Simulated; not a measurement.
Changing the carrier energy E: scattering rates of a carrier in a spherical band by Fermi's golden rule. Computed by a small Python program. Command: `OMP_NUM_THREADS=1 python calculate.py 3028041 3028042 out.jsonl scatter sweep`. One thread of a shared host (Intel(R) Xeon(R) Processor @ 2.30GHz), about 0.01 s of CPU time with the checks.

For isotropic or elastic processes the rate listed is the momentum relaxation rate; for polar optical scattering the out-scattering rate W and the momentum rate W (1 - (k'/k) <cos>) differ. Transfer to upper valleys is left out, so total rates above their minima (about 0.3 eV in GaAs) are too low.

Inputs (values chosen for the exercise, modelled on CdS):
```
quantity                               value      unit
effective mass m                       0.205       m_0
non-parabolicity alpha                  0.28      1/eV
static permittivity eps_s                8.7         -
high-frequency permittivity eps_inf      5.3         -
density rho                             4820    kg/m^3
sound velocity v_l                      4490       m/s
acoustic deformation potential D_A       7.5        eV
optical phonon energy hbar w            37.2       meV
piezoelectric coupling K                0.16         -
ionised impurity density N_I         3.3e+16    1/cm^3
temperature T                            300         K
alloy fraction x                        0.22         -
alloy potential U                        1.2        eV
equivalent cubic lattice constant a     5.82  angstrom
```

Crystal: polar. Band: Kane. Impurity formula: Brooks-Herring. Further scattering: alloy.

Constants: m_0 = 9.1093837015e-31 kg; e = 1.602176634e-19 C; hbar = 1.054571817e-34 J s; k_B = 8.617333262e-05 eV/K; eps_0 = 8.8541878128e-12 F/m; k_B = 1.380649e-23 J/K; hbar = 6.582119569e-16 eV s.

Method:
- Kane band: hbar^2 k^2/(2 m) = E (1 + alpha E), speed v = hbar k/(m (1 + 2 alpha E)), states per spin, volume and energy g(E) = m k (1 + 2 alpha E)/(2 pi^2 hbar^2); overlap factors are set to 1. Masses are multiplied by m_0 and all formulas are in SI units.
- Phonon occupation N_q = 1/(exp(hbar w/(k_B T)) - 1).
- Debye screening by free carriers of density N_I: L_s = sqrt(eps_s eps_0 k_B T/(e^2 N_I)).
- Acoustic deformation potential (elastic, equipartition, absorption and emission together): 1/tau = 2 pi k_B T D_A^2 g(E)/(hbar rho v_l^2).
- Singly charged impurities, momentum relaxation: 1/tau = N_I e^4 m (1 + 2 alpha E) Phi/(8 pi (eps_s eps_0)^2 hbar^3 k^3), with alpha = 0 for a parabolic band.
- Brooks-Herring: Phi = ln(1 + b) - b/(1 + b), b = 4 k^2 L_s^2.
- Polar optical, unscreened: W = e^2 w (1/eps_inf - 1/eps_s) m (1 + 2 alpha E') ln|(k + k')/(k - k')| / (4 pi eps_0 hbar^2 k), times N_q for absorption (E' = E + hbar w) and N_q + 1 for emission (E' = E - hbar w > 0), with alpha = 0 for a parabolic band; mean cosine of the angle <cos> = (k^2 + k'^2)/(2 k k') - 1/ln|(k + k')/(k - k')|.
- Momentum rate of a polar process: W (1 - (k'/k) <cos>).
- Piezoelectric (elastic, unscreened, momentum relaxation): 1/tau = e^2 K^2 k_B T m (1 + 2 alpha E)/(2 pi eps_s eps_0 hbar^3 k), with alpha = 0 for a parabolic band.
- Alloy disorder: 1/tau = (2 pi/hbar) Omega x (1 - x) U^2 g(E), Omega = a^3/4 (other conventions for Omega rescale U).
- Rates add: 1/tau_m is the sum, and the mean free path is v tau_m.

One run for each value; columns: (1) carrier energy E (meV); (2) acoustic rate (1/s); (3) ionised-impurity rate (1/s); (4) momentum relaxation time tau_m (fs); (5) speed v (m/s); (6) mean free path (nm):
```
(1)           (2)         (3)     (4)         (5)     (6)
5.0    5.1344e+11  1.4489e+13  32.891  9.2432e+04   3.040
8.3    6.6305e+11  7.9809e+12  42.688  1.1893e+05   5.077
14.0   8.6456e+11  4.2226e+12  50.832  1.5409e+05   7.833
23.0   1.1151e+12  2.2711e+12  54.953  1.9677e+05  10.813
39.0   1.4681e+12  1.1590e+12  26.641  2.5454e+05   6.781
65.0   1.9293e+12  5.9884e+11  16.951  3.2516e+05   5.512
110.0  2.5866e+12  3.0130e+11  17.878  4.1550e+05   7.428
180.0  3.4635e+12  1.5781e+11  18.717  5.1743e+05   9.685
300.0  4.8195e+12  8.0578e+10  18.156  6.3956e+05  11.612
500.0  6.9925e+12  4.1157e+10  15.757  7.7264e+05  12.174
```

Over the rows, acoustic rate (1/s) rises from 5.13e11 to 6.99e12 (exponent d ln y / d ln x 0.50 between the first rows and 0.73 between the last); ionised-impurity rate (1/s) falls from 1.45e13 to 4.12e10 (exponent d ln y / d ln x -1.2 between the first rows and -1.3 between the last); momentum relaxation time tau_m (fs) lies between 15.8 and 55.0 without a single trend. At the low end the exponent of acoustic rate is 0.50, close to 0.50: the rate follows g(E), which grows as E^(1/2) in a parabolic band. Optical emission sets in at 37.2 meV.

Caution (rows 5.00, 8.30, 14.0, 23.0): k times the effective Bohr radius is below 1, so the Born approximation behind the Brooks-Herring rate is rough. Caution (rows 5.00, 8.30, 14.0, 23.0, 39.0, 65.0): hbar/tau is more than half the carrier energy, so the golden rule and a sharp energy lose their meaning.

Extremes, crossings and ranges named in words are read from the listed rows.
